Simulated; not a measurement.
# Changing the HCl per H2 in the feed y_h

Model: gas equilibrium in the Si-H-Cl system over solid silicon: deposition, etching and selectivity. Computed by a small Python program. Command: `OMP_NUM_THREADS=1 python calculate.py 3023903 3023904 out.jsonl sicl sweep`. One thread of a shared host (Intel(R) Xeon(R) Processor @ 2.30GHz), about 0.4 s of CPU time with the checks.

Ideal gas over pure silicon; species H2, HCl, SiCl4, SiHCl3, SiH2Cl2, SiCl2; Cl2 and SiH4 are negligible. Pressures in bar.

Inputs (values chosen for the exercise, modelled on the Si-H-Cl system): temperature T = 1300 K; pressure p = 0.01 bar; source per H2 in the feed y_s = 0.009; start: log10 p(HCl)/bar = -2; largest number of steps = 60.

Silicon source: SiCl4.

dH of formation from Si, H2, Cl2 (kJ/mol): HCl -94.06, SiCl4 -657.8, SiHCl3 -498.4, SiH2Cl2 -324.4, SiCl2 -170

dS of formation (J/(mol K)): HCl 6.12, SiCl4 -128, SiHCl3 -106, SiH2Cl2 -94.6, SiCl2 35.3

Constants: R = 8.314462618 J/(mol K).

Method:
- Per H2: Cl = 4 y_s + y_h, H = 2 + y_h, Si = y_s. Cl/H is conserved; Si/Cl is not.
- K_i = exp[-(dH_i - T dS_i)/(R T)]. Eliminating Cl2 with HCl, a species SiH_a Cl_c has p = K_i K_HCl^(-c) p(HCl)^c p(H2)^((a - c)/2) =: Q_i p(HCl)^c p(H2)^((a - c)/2).
- Two unknowns: for a trial p(HCl), p(H2) follows from the sum of pressures = p; the residual is r = log10[(sum c p)/(2 p(H2) + sum a p)] - log10(Cl/H), the sums running over all species with c chlorine and a hydrogen atoms, HCl included.
- Newton steps in log10 p(HCl) with a backward difference of 1e-6; where no p(H2) fits (a dash) the trial is lowered by 0.5 and later steps stay below it, by halving; the larger root for p(H2) is taken; stop at |r| < 1e-10.
- (Si/Cl) in equilibrium = sum of silicon species/(sum c p). Yield = 1 - (Si/Cl)eq/(Si/Cl)feed: positive for deposition, negative for etching. The feed is at the boundary when y_s/(Cl per H2) equals the equilibrium ratio.

One run for each value:
```
HCl per H2 in the feed y_h  equilibrium yield  Si/Cl in equilibrium  Si/Cl in the feed  share of chlorine as HCl
0.0018                                  0.656                0.0819             0.2381                    0.8336
0.0034                                  0.630                0.0844             0.2284                    0.8285
0.0065                                  0.579                0.0891             0.2118                    0.8188
0.0120                                  0.483                0.0969             0.1875                    0.8024
0.0230                                  0.273                0.1110             0.1525                    0.7725
0.0440                                 -0.185                0.1333             0.1125                    0.7238
0.0830                                 -1.170                0.1641             0.0756                    0.6537
0.1600                                 -3.405                0.2023             0.0459                    0.5599
0.3000                                 -7.882                0.2379             0.0268                    0.4608
```

Describe and explain the trends.

Over the rows, equilibrium yield falls from 0.656 to -7.88; Si/Cl in equilibrium rises from 0.0819 to 0.238 (exponent d ln y / d ln x 0.047 between the first rows and 0.26 between the last); Si/Cl in the feed falls from 0.238 to 0.0268 (exponent d ln y / d ln x -0.065 between the first rows and -0.86 between the last). Added HCl lowers Si/Cl of the feed, which meets that of the equilibrium between y_h = 0.023 and 0.044, the boundary between growth and etching.
